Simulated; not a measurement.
# Silicon, its oxide and volatile SiO: active and passive oxidation, oxide removal in vacuum and hydrogen, step by step

A worked calculation. Computed by a small Python program that keeps every step. Command: `OMP_NUM_THREADS=1 python calculate.py 3012855 3012856 out.jsonl sioeq walk`. One thread of a shared host (Intel(R) Xeon(R) Processor @ 2.30GHz), about 0.01 s of CPU time with the checks. Intermediate numbers are printed to about 6 digits and carried at full precision; extremes and crossings named in words are read from the listed rows.

Ideal gases, pure solids, standard pressure 1e5 Pa; N_Si = 49.9 atoms/nm^3, N_ox = 22.1 SiO2/nm^3, masses SiO 44.085 u and O2 31.998 u.

Inputs (values chosen for the exercise, modelled on the Si-O-H system):
```
quantity                                             value       unit
dH of Si + SiO2 -> 2 SiO(g)                          697.3     kJ/mol
dS of Si + SiO2 -> 2 SiO(g)                            337  J/(mol K)
dH of Si + 2 H2O -> SiO2 + 2 H2                     -418.9     kJ/mol
dS of Si + 2 H2O -> SiO2 + 2 H2                      -67.6  J/(mol K)
temperature T                                         1030          K
total pressure p                                      5000         Pa
oxidant fraction y                                     110        ppm
gas diffusivity of the oxidant at 273 K and 1e5 Pa    0.88     cm^2/s
diffusivity ratio D(SiO)/D(oxidant)                   0.78          -
boundary layer delta                                  0.87         cm
oxide thickness d                                      1.2         nm
evaporation coefficient alpha of SiO                 0.049          -
```

Ambient: H2O in hydrogen.

Constants: R = 8.314462618 J/(mol K); u = 1.6605390666e-27 kg; k_B = 1.380649e-23 J/K; e = 1.602176634e-19 C; N_A = 6.02214076e+23 1/mol.

## SiO pressure over Si and SiO2

At the Si/SiO2 contact p_eq(SiO) = 1e5 Pa x exp[-(dH - T dS)/(2 R T)]. Free evaporation: flux = alpha p_eq/sqrt(2 pi M k_B T); two SiO remove one SiO2, so the oxide thins at flux/(2 N_ox).

p_eq(SiO) = 1.31989e-04 Pa

evaporation flux = 0.0799676 1/(nm^2 s)

thinning rate = 0.00180922 nm/s

time to remove the oxide in vacuum = 663.269 s

p_eq rises a decade for each 58 K. Caution: real oxides go by voids that nucleate and spread, which takes longer than uniform thinning.

## Active or passive

At the Si/SiO2 contact p_eq(SiO) = 1e5 Pa x exp[-(dH - T dS)/(2 R T)]. Wagner's model: across one boundary layer the oxidant flows in and SiO out, Si + H2O -> SiO + H2, so p_SiO(surface) = p_ox/ratio of diffusivities. Oxide forms when this reaches p_eq: p_c = [D(SiO)/D(ox)] p_eq. D = D0 (T/273)^1.75 (1e5/p); etch rate when active = D p_ox/(delta k_B T N_Si). The oxidant pressure at the surface is taken as zero. p_ox = y p.

oxidant pressure p_ox = 0.55 Pa

critical pressure p_c = 1.02952e-04 Pa

p_ox/p_c = 5342.32

etch rate at min(p_ox, p_c) = 0.0179861 nm/min

temperature above which the surface stays bare = 1305.18 K

Passive: oxide covers the surface; the rate given is the largest active one, reached just below p_c.

## Can hydrogen reduce the oxide directly?

Si + 2 H2O = SiO2 + 2 H2 is in equilibrium at p(H2O)/p(H2) = exp[(dH - T dS)/(2 R T)].

equilibrium water fraction = 0.00139256 ppm

p_c over the pressure for direct reduction = 14.7859

Direct reduction needs under 0.0014 ppm of water, whereas the SiO route tolerates 0.021 ppm: a hydrogen bake cleans through SiO, helped by low total pressure.

## Removing the oxide in this ambient

The net loss of SiO is the evaporation flux alpha p_eq/sqrt(2 pi M k_B T) in series with diffusion, D(SiO) p_eq/(delta k_B T) with D(SiO) = ratio x D0 (T/273)^1.75 (1e5/p), less the oxidant supply, p_ox/p_c times that diffusion flux; time = 2 N_ox d/flux; none if the net flux is not positive (shown as 0).

net flux of SiO = 0 1/(nm^2 s)

bake time = 0 s

The oxide cannot be removed at this T.

## The boundary against temperature

The formulas are those given above.

Boundary:
```
T (K)  p_eq(SiO) (Pa)     p_c (Pa)  p_c/p (ppm)  largest etch rate, at p_ox = p_c (nm/min)  state at p_ox
973       1.21553e-05  9.48112e-06  1.89622e-03                                1.58716e-03        passive
1048      2.65593e-04  2.07162e-04  4.14325e-02                                3.66656e-02        passive
1123      3.84376e-03  2.99813e-03  5.99626e-01                                5.58871e-01        passive
1198      3.98095e-02  3.10514e-02  6.21028e+00                                6.07575e+00        passive
1273      3.13033e-01  2.44166e-01  4.88331e+01                                5.00014e+01        passive
1348      1.95675e+00  1.52626e+00  3.05252e+02                                3.26267e+02         active
1423      1.00827e+01  7.86452e+00  1.57290e+03                                1.75086e+03         active
1498      4.40881e+01  3.43887e+01  6.87774e+03                                7.95657e+03         active
```

From 973 to 1498 K the tolerated oxidant rises by 6.6 decades, with the slope dH/2 = 3.61 eV. The given ambient is active in 3 of the eight rows. At 973 K a bare surface needs under 9.5e-6 Pa of oxidant, which is why cool epitaxy needs ultraclean gas, low pressure or high vacuum.

Checks made by the program: van 't Hoff slope (relative difference below 1e-10).
